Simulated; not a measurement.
Inside a calculation. Model: Schottky barrier with interface states (Cowley-Sze model), image lowering and contact resistance. Computed by a small Python program that keeps every step. Command: `OMP_NUM_THREADS=1 python calculate.py 3031909 3031910 out.jsonl pinning walk`. One thread of a shared host (Intel(R) Xeon(R) Processor @ 2.30GHz), about 0.01 s of CPU time with the checks. Intermediate numbers are printed to about 6 digits and carried at full precision; extremes and crossings named in words are read from the listed rows.

An n-type semiconductor under a metal. The barrier lies between the Schottky-Mott limit phi_M - chi and the Bardeen limit E_g - E_n, E_n being the neutrality level of the interface states; the space-charge term of the full Cowley-Sze expression is left out.

Inputs (values chosen for the exercise, with gap, mass and screening modelled on ZnSe): gap E_g = 2.67 eV; electron affinity chi = 4.06 eV; metal work function phi_M = 5.39 eV; neutrality level E_n above the valence band = 1.54 eV; optical dielectric constant eps_opt = 6.1; dielectric constant eps_s = 9.01; electron mass m_e = 0.152 m_0; valleys M_c = 1; donor density N = 6.3e+15 cm^-3; temperature T = 200 K; reverse bias V_r = 4.6 V.

Pinning factor from: Moench relation.

Constants: k_B = 8.617333262e-05 eV/K; m_0 = 9.1093837015e-31 kg; k_B = 1.380649e-23 J/K; h = 6.62607015e-34 J s; eps_0 = 8.8541878128e-12 F/m; e = 1.602176634e-19 C; hbar = 1.054571817e-34 J s.

## Pinning factor and barrier

S = 1/(1 + 0.1 (eps_opt - 1)^2), an empirical relation for metal-induced gap states. phi_B = S (phi_M - chi) + (1 - S)(E_g - E_n); the hole barrier is E_g - phi_B.

pinning factor S = 0.277701

Schottky-Mott barrier = 1.33 eV

Bardeen barrier = 1.13 eV

barrier phi_B = 1.18554 eV

hole barrier = 1.48446 eV

The contact is partly pinned.

## Depletion layer and image lowering under reverse bias

N_c = 2 M_c (2 pi m_e k_B T/h^2)^(3/2); xi = E_c - E_F solves N = N_c F_1/2(-xi/k_B T) (bisection; full ionisation). F_1/2(eta) = (2/sqrt(pi)) int_0^infinity sqrt(x)/(1 + exp(x - eta)) dx, by the trapezoid rule in t = sqrt(x) with step 0.02 up to t = 12 (for eta < -12 by exp(eta) - exp(2 eta)/2^(3/2)). V_bi = phi_B - xi; W = sqrt(2 eps_s eps_0 (V_bi + V_r - k_B T/e)/(e N)); field at the metal E_m = e N W/(eps_s eps_0); image lowering sqrt(e E_m/(4 pi eps_s eps_0)).

N_c = 8.09470e+17 cm^-3

xi = 0.0836412 eV

built-in voltage V_bi = 1.10190 V

depletion width W = 947.935 nm

field E_m = 119938 V/cm

image lowering = 0.0437816 eV

## Thermionic current

A* = 4 pi e m_e M_c k_B^2/h^3 (a simple valley count); J_s = A* T^2 exp(-phi/k_B T). J_0 uses phi_B; the reverse current uses phi_B less the image lowering, times 1 - exp(-V_r/k_B T).

Richardson constant A* = 18.2663 A cm^-2 K^-2

J_0 = 9.75922e-25 A/cm^2

thermionic reverse current = 1.23783e-23 A/cm^2

Image lowering raises the reverse current by a factor 12.7. Caution: so small an emission current is nominal: generation, tunnelling and edge leakage set the real one.

## Tunnelling scale and contact resistivity

E_00 = (e hbar/2) sqrt(N/(m_e eps_s eps_0)), E_0 = E_00 coth(E_00/k_B T); scaling form of the contact resistivity rho_c = (k_B/(e A* T)) exp(phi_B/E_0), which is the thermionic result when E_00 << k_B T and keeps only the leading exponential of tunnelling when E_00 >> k_B T; image lowering is left out of it.

E_00 = 0.00125925 eV

E_00/k_B T = 0.0730652

E_0 = 0.0172653 eV

contact resistivity rho_c = 1.56293e+22 ohm cm^2

With the usual bounds 0.5 and 5 on E_00/k_B T the regime is thermionic emission; so large a rho_c means a blocking contact.

## Choosing the metal

The formulas are those given above.

Against work function:
```
phi_M (eV)  Schottky-Mott (eV)  phi_B (eV)  J_0 (A/cm^2)  rho_c (ohm cm^2)
4.06                      0.00     0.81620   1.97888e-15       8.00684e+12
4.29                      0.23     0.88007   4.86338e-17       3.23657e+14
4.52                      0.46     0.94394   1.19524e-18       1.30831e+16
4.75                      0.69     1.00781   2.93747e-20       5.28851e+17
4.97                      0.91     1.06891   8.48143e-22       1.82014e+19
5.20                      1.14     1.13278   2.08443e-23       7.35747e+20
5.43                      1.37     1.19665   5.12277e-25       2.97408e+22
5.66                      1.60     1.26052   1.25899e-26       1.20220e+24
```

A span of 1.60 eV in work function moves the barrier by 0.444 eV (slope S = 0.278) and rho_c by 11.2 decades. The barrier equals its Schottky-Mott value only at phi_M = chi + E_g - E_n = 5.19 eV, where the interface states are neutral.

## Doping the contact

Regimes: thermionic below E_00/k_B T = 0.5, field emission above 5.

Against doping:
```
N (cm^-3)  1e10/sqrt(N)   E_00/k_B T  rho_c (ohm cm^2)                     regime
1.00e+16    1.00000e+02  9.20535e-02       1.45509e+22        thermionic emission
1.00e+17    3.16228e+01  2.91099e-01       2.69655e+21        thermionic emission
1.00e+18    1.00000e+01  9.20535e-01       8.68140e+15  thermionic-field emission
3.00e+18    5.77350e+00  1.59441e+00       4.22696e+09  thermionic-field emission
1.00e+19    3.16228e+00  2.91099e+00       3.75562e+02  thermionic-field emission
3.00e+19    1.82574e+00  5.04198e+00       1.98295e-02             field emission
1.00e+20    1.00000e+00  9.20535e+00       4.14965e-05             field emission
3.00e+20    5.77350e-01  1.59441e+01       1.76351e-06             field emission
1.00e+21    3.16228e-01  2.91099e+01       2.50583e-07             field emission
```

Even over the thermionic rows rho_c falls by a factor 5.4, since the barrier is many E_0 high, and then it falls faster, by 28.8 decades in all; in field emission ln rho_c is linear in 1/sqrt(N). It stays above 1e-7 ohm cm^2 at every listed doping.

Checks made by the program: charge in the layer against the field (relative difference below 1e-10).
